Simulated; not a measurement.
Six-band k.p model of the valence band of a wurtzite crystal: sweeps and comparisons. A value that a table varies takes the place of the one given here.

At k = 0: E1 = D1c + D2c + Te + Le (pure HH); E2, E3 = Le + u +/- sqrt(u^2 + 2 D3c^2), u = (D1c - D2c + Te)/2, D1c = Dcr, D2c = D3c = Dso/3. The weight of LH in state 2 is fL = (E2 - Le)^2/((E2 - Le)^2 + 2 D3c^2). Relative strengths of transitions to the conduction band: for E perpendicular to c (TE) 1/2, fL/2, (1 - fL)/2; for E along c (TM) 0, 1 - fL, fL, with one momentum element for both directions.

Strain of a c-plane layer: exx = eyy = e_par, ezz = -2 (C13/C33) e_par; Le = D1 ezz + D2 (exx + eyy), Te = D3 ezz + D4 (exx + eyy).

Conduction edge: Ec = (top of the unstrained valence band) + Eg + (a1 + D1) ezz + (a2 + D2)(exx + eyy).
Constants: kB = 8.617333262e-05 eV/K.

Inputs chosen for the exercise (near those of GaN; not measured data): Dcr = 0.0154 eV (crystal-field splitting); Dso = 0.0176 eV (spin-orbit splitting); Eg = 3.539 eV (direct gap at Gamma from the top of the unstrained valence band); a1 = -4.68 eV (gap potential along c); a2 = -11.3 eV (gap potential in the plane); D1 = -3.55 eV; D2 = 4.4 eV; D3 = 8.18 eV; D4 = -3.97 eV; C13 = 111 GPa; C33 = 379 GPa; T = 200 K (temperature); e_par = -0.0148 (exx = eyy of a c-plane layer).

## Strain and the order of the valence edges

Edges from the unstrained top. Degree of polarisation (TE - TM)/(TE + TM), each state weighted by exp(E/kT) alone (equal densities of states).

Results:
```
e_par (%)  E1 (meV)  E2 (meV)  E3 (meV)     fL  lowest transition (eV)  polarisation
-1.20          22.2      10.9    -152.2  0.997                  3.6245         0.996
-0.90          16.7       5.5    -119.7  0.996                  3.6031         0.993
-0.60          11.1       0.2     -87.3  0.991                  3.5818         0.979
-0.30           5.6      -4.8     -55.3  0.972                  3.5604         0.892
0.00            0.0      -6.9     -26.1  0.749                  3.5390         0.401
0.30           -5.6      13.6     -19.5  0.067                  3.4985        -0.559
0.60          -11.1      45.0     -23.9  0.015                  3.4401        -0.930
0.90          -16.7      77.3     -29.1  0.006                  3.3809        -0.988
1.20          -22.2     109.8     -34.4  0.003                  3.3215        -0.996
```

E1 = E2 requires Dcr + Te = 0, which here falls at e_par = 0.12 %, inside the sweep: state 1 is on top for smaller e_par and state 2 beyond. The polarisation goes from +1.00 to -1.00 and changes sign between 0.00 and 0.30 %; the lowest transition moves by -126 meV per 1 % on average.

## Crystal field against spin-orbit coupling

No strain; Dcr is varied.

Results:
```
Dcr (meV)  Dcr/Dso  E1 (meV)  E2 (meV)  E3 (meV)  E1 - E2 (meV)  E1 - E3 (meV)     fL
-46.9        -2.66     -41.0       1.3     -54.0          -42.3           13.0  0.023
-23.5        -1.34     -17.6       2.2     -31.5          -19.8           13.9  0.065
-11.7        -0.66      -5.8       3.3     -20.9           -9.1           15.0  0.137
-5.9         -0.34       0.0       4.3     -16.1           -4.3           16.0  0.211
0.0           0.00       5.9       5.9     -11.7            0.0           17.6  0.333
5.9           0.34      11.8       8.3      -8.3            3.5           20.0  0.501
11.7          0.66      17.6      11.7      -5.9            5.9           23.4  0.666
23.5          1.34      29.4      20.9      -3.3            8.4           32.7  0.864
46.9          2.66      52.8      42.6      -1.6           10.1           54.4  0.964
```

At Dcr = 0 the cubic pattern returns: E1 = E2, E3 lies Dso = 17.6 meV lower and fL = 0.333 (1/3). For large positive Dcr, E1 - E2 tends to 2 Dso/3 = 11.7 meV (last row 10.1) and state 2 turns LH-like; for negative Dcr state 2 rises to the top and turns CH-like (98 % in the first row). In every row the two splittings add up to Dcr + Dso and multiply to (2/3) Dcr Dso.

## What each parameter does

Splittings at k = 0 under the strain, fL and the lowest transition. Each row changes one parameter from the base and keeps the others.

Results:
```
case              E1 - E2 (meV)  E1 - E3 (meV)      fL  lowest transition (eV)
base                      11.39         210.04  0.9983                  3.6445
e_par = -0.01184          11.30         172.44  0.9973                  3.6234
Dcr = 0.01232 eV          11.38         206.96  0.9982                  3.6445
a2 = -13.56 eV            11.39         210.04  0.9983                  3.7114
D4 = -3.176 eV            11.34         186.58  0.9978                  3.6680
D2 = 3.52 eV              11.39         210.04  0.9983                  3.6445
D1 = -2.84 eV             11.39         210.04  0.9983                  3.6445
C13 = 88.8 GPa            11.36         195.88  0.9980                  3.6668
C33 = 303.2 GPa           11.41         227.74  0.9985                  3.6166
```

The largest shifts from the base row, up to three for each result and ties (the steps differ in size, so this ranks the rows, not the parameters). E1 - E2 (meV): e_par -0.08, D4 -0.05, C33 +0.03, C13 -0.03; unchanged at the printed digits by a2, D2 and D1. E1 - E3 (meV): e_par -37.60, D4 -23.46, C33 +17.70; unchanged at the printed digits by a2, D2 and D1. fL: e_par -0.0009, D4 -0.0005, C13 -0.0003, C33 +0.0003; unchanged at the printed digits by a2, D2 and D1. lowest transition (eV): a2 +0.0669, C33 -0.0279, D4 +0.0235; unchanged at the printed digits by Dcr, D2 and D1. D1 and D2 shift all valence edges and the conduction edge alike, so they drop out of splittings and transitions.

Run: a small program, `OMP_NUM_THREADS=1 python calculate.py 1080128 1080129 out.jsonl`; Intel(R) Xeon(R) Processor @ 2.30GHz, one thread, shared host; about 0.01 s of CPU time with all checks.
